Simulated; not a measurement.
Crystal pulling from the melt: segregation, interface stability, heat balance and point-defect regime. Changing the gradient in the melt G_L. Computed by a small Python program. Command: `OMP_NUM_THREADS=1 python calculate.py 3027551 3027552 out.jsonl pull sweep`. One thread of a shared host (Intel(R) Xeon(R) Processor @ 2.30GHz), about 0.03 s of CPU time with the checks.

A dilute solute; steady pulling with a flat interface unless it is found unstable.

Inputs (values chosen for the exercise, modelled on carbon in silicon):
```
quantity,value,unit
equilibrium coefficient k0,0.067,-
initial melt concentration C0,4.1e+17,1/cm^3
diffusivity in the melt D,0.00034,cm^2/s
kinematic viscosity nu,0.0037,cm^2/s
crystal rotation,30,rpm
pull rate V,1.2,mm/min
solid conductivity k_S,23.6,W/(m K)
melt conductivity k_L,61.2,W/(m K)
latent heat per volume L,4260,J/cm^3
melting point T_m,1685,K
interface energy gamma,0.31,J/m^2
frozen fraction g,0.12,-
critical ratio xi_c,0.15,mm^2/(min K)
```

Loss from the melt surface: none.

Constants: k_B = 1.380649e-23 J/K.

Method:
- delta = 1.61 D^(1/3) nu^(1/6) omega^(-1/2), omega = 2 pi rpm/60; k_eff = k0/[k0 + (1 - k0) exp(-V delta/D)] (Burton, Prim and Slichter); the melt at the interface is enriched by k_eff/k0.
- Axial profile: C_s = k_eff C0 (1 - g)^(k_eff - 1); bulk melt C_L = C_s/k_eff. Usable fraction: the g at which C_s has changed by 30 % from its first value (0.99 at most).
- k_S G_S = k_L G_L + L V; the largest rate for this G_S, with G_L = 0, is k_S G_S/L. Voronkov: the crystal grows vacancy-rich if V/G_S > xi_c and interstitial-rich if below; at fixed G_L the neutral rate solves V = xi_c G_S(V).
- Liquidus slope per concentration (van 't Hoff): |m| = k_B T_m^2 (1 - k0)/L. Solute gradient at the interface: G_C = (V/D) C_s (1 - k0)/k0. Constitutional supercooling sets in when |m| G_C > G_L. Critical C_s from the equality.
- Mullins-Sekerka for a thick solute layer: a ripple of wave number w grows if S(w) = -Gam w^2 - G* + |m| G_C (w* - V/D)/(w* - (1 - k0) V/D) > 0, Gam = gamma T_m/L, G* = (k_S G_S + k_L G_L)/(k_S + k_L), w* = V/(2D) + sqrt((V/(2D))^2 + w^2).
- The critical C_s is that at which the maximum of S over w is zero.

One run for each value:
```
gradient in the melt G_L (K/cm),V/G_S (mm^2/(min K)),critical C_s (1/cm^3),"critical C_s, Mullins-Sekerka (1/cm^3)",neutral pull rate (mm/min),wavelength at onset (micrometre)
2.0,0.29064,2.8439e+18,1.8582e+19,0.1418,1028.7
3.1,0.27186,4.4081e+18,2.0854e+19,0.2198,990.8
4.7,0.24850,6.6832e+18,2.4159e+19,0.3332,944.6
7.2,0.21909,1.0238e+19,2.9321e+19,0.5104,886.9
11.0,0.18568,1.5642e+19,3.7164e+19,0.7798,820.9
17.0,0.14965,2.4173e+19,4.9541e+19,1.2051,747.3
26.0,0.11591,3.6971e+19,6.8098e+19,1.8431,673.4
40.0,0.08582,5.6878e+19,9.6950e+19,2.8355,599.8
```

Describe and explain the trends.

Over the rows, V/G_S (mm^2/(min K)) falls from 0.291 to 0.0858 (exponent d ln y / d ln x -0.15 between the first rows and -0.70 between the last); critical C_s (1/cm^3) rises from 2.84e18 to 5.69e19 (exponent d ln y / d ln x about 1.00 throughout); critical C_s, Mullins-Sekerka (1/cm^3) rises from 1.86e19 to 9.69e19 (exponent d ln y / d ln x 0.26 between the first rows and 0.82 between the last). The exponent of critical C_s stays at 1: the criterion compares with G_L.

Caution (all rows): carbon reaches its solubility in silicon, below 1e18 /cm^3, and precipitates as SiC before such limits matter. Caution (all rows): the onset wavelength exceeds the stirred boundary layer, so flow cuts off the solute field assumed in this theory.

Extremes, crossings and ranges named in words are read from the listed rows.
